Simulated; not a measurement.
Inside a calculation. Model: speciation in dilute and buffered hydrofluoric acid, oxide etch rate and bath loading. Computed by a small Python program that keeps every step. Command: `OMP_NUM_THREADS=1 python calculate.py 3120422 3120423 out.jsonl hfetch walk`. One thread of a shared host (Intel(R) Xeon(R) Processor @ 2.30GHz), about 0.01 s of CPU time with the checks. Intermediate numbers are printed to about 6 digits and carried at full precision; extremes and crossings named in words are read from the listed rows.

Concentrations stand for activities, NH4+ and Cl- are spectators, and water ionisation is neglected. H, F and HF2 denote the ions H+, F- and HF2-. The base temperature is 298 K.

Inputs (values chosen for the exercise, of the order of those for thermal oxide at room temperature):

| quantity | value | unit |
|---|---|---|
| HF added | 0.88 | mol/L |
| NH4F added | 0 | mol/L |
| HCl added | 0.037 | mol/L |
| K1 = [H][F]/[HF] | 0.000624 | mol/L |
| K2 = [HF2]/([HF][F]) | 3.77 | L/mol |
| K3 = [H2F2]/[HF]^2 | 2.58 | L/mol |
| rate constant of neutral HF k_a | 16 | nm L/(min mol) |
| rate constant of HF2 k_b | 53 | nm L/(min mol) |
| activation energy | 0.45 | eV |
| temperature error | 0.32 | K |
| oxide removed per wafer | 4.8 | nm |
| wafer diameter | 20 | cm |
| bath volume | 20 | L |
| wafers processed | 2000 | - |

Constants: k_B = 8.617333262e-05 eV/K.

## One trial

Fluoride balance: [HF] + [F] + 2 [HF2] + 2 [H2F2] = HF added + NH4F added. Acid balance: [H] + [HF] + [HF2] + 2 [H2F2] = HF added + HCl added. For a trial [H], [HF] = [H][F]/K1, and the fluoride balance is a quadratic in [F]. Take pH = 3. The residual is the left side of the acid balance less the right.

[F] = 0.141957 mol/L

[HF] = 0.227495 mol/L

[HF2] = 0.121750 mol/L

[H2F2] = 0.133525 mol/L

residual = -0.299706 mol/L

The residual is negative, so the pH lies below 3.

## Bisection in pH

Ten halvings of the interval from -1 to 7; a positive residual moves the lower end up.

Steps:

| step | low | high | trial pH | residual (mol/L) |
|---|---|---|---|---|
| 1 | -1.000000 | 7.00000 | 3.00000 | -2.99706e-01 |
| 2 | -1.000000 | 3.00000 | 1.00000 | 5.84726e-02 |
| 3 | 1.000000 | 3.00000 | 2.00000 | -6.93887e-02 |
| 4 | 1.000000 | 2.00000 | 1.50000 | -1.94628e-02 |
| 5 | 1.000000 | 1.50000 | 1.25000 | 1.12305e-02 |
| 6 | 1.250000 | 1.50000 | 1.37500 | -5.45580e-03 |
| 7 | 1.250000 | 1.37500 | 1.31250 | 2.47346e-03 |
| 8 | 1.312500 | 1.37500 | 1.34375 | -1.58416e-03 |
| 9 | 1.312500 | 1.34375 | 1.32812 | 4.20137e-04 |
| 10 | 1.328125 | 1.34375 | 1.33594 | -5.87978e-04 |

## Equilibrium

The root is refined to 1e-13 in pH = -log10 [H].

pH = 1.33137

[F] = 0.00433427 mol/L

[HF] = 0.323863 mol/L

[HF2] = 0.00529198 mol/L

[H2F2] = 0.270609 mol/L

The largest share of the fluorine, 62 %, is in the dimer.

## Etch rate

Rate = k_a ([HF] + 2 [H2F2]) + k_b [HF2], an empirical two-term form. Time = oxide/rate; a temperature error changes the rate by exp((E_a/k_B)(1/298 - 1/(298 + error))) - 1.

etch rate = 14.1218 nm/min

share of HF2 in the rate = 1.98612 %

etch time = 20.3940 s

rate change from the temperature error = 1.89749 %

## Trading HF for NH4F at fixed fluoride

Total fluoride is held at HF + NH4F added, without HCl; x is the share added as HF.

Against x:

| x | pH | [F] (mol/L) | [HF] (mol/L) | [HF2] (mol/L) | rate (nm/min) |
|---|---|---|---|---|---|
| 0.05 | 5.07749 | 0.803386 | 0.010771 | 0.032622 | 1.9109 |
| 0.15 | 4.46759 | 0.658712 | 0.035968 | 0.089322 | 5.4164 |
| 0.30 | 3.96019 | 0.469900 | 0.082533 | 0.146209 | 9.6320 |
| 0.40 | 3.69694 | 0.365776 | 0.117786 | 0.162425 | 11.6385 |
| 0.50 | 3.46046 | 0.278286 | 0.154470 | 0.162060 | 13.0307 |
| 0.60 | 3.23495 | 0.204906 | 0.191168 | 0.147676 | 13.9027 |
| 0.75 | 2.87818 | 0.115194 | 0.244381 | 0.106130 | 14.4656 |
| 0.90 | 2.37758 | 0.043739 | 0.293838 | 0.048453 | 14.3977 |
| 1.00 | 1.67819 | 0.009512 | 0.319807 | 0.011468 | 14.1686 |

[HF2] is largest at x = 0.4 and the rate at x = 0.75 among these rows; HF2 needs both HF and F. At its best the mixture etches 1.02 times as fast as HF alone.

## Bath loading

Loading: SiO2 + 6 HF -> 2 H + SiF6(2-) + 2 H2O. With y mol/L of oxide dissolved, 6 y of fluoride is bound and 4 y of acid is used up: the balances use fluoride - 6 y and acid - 4 y. y = wafers x area x thickness x 0.03745 mol/cm^3/volume, one face of each wafer.

oxide dissolved y = 0.564733 mmol/L

pH after loading = 1.32295

rate after loading = 14.0664 nm/min

change of the rate = -0.391887 %

Checks made by the program: charge balance [H] + [NH4] = [F] + [HF2] + [Cl] (relative difference below 1e-10).
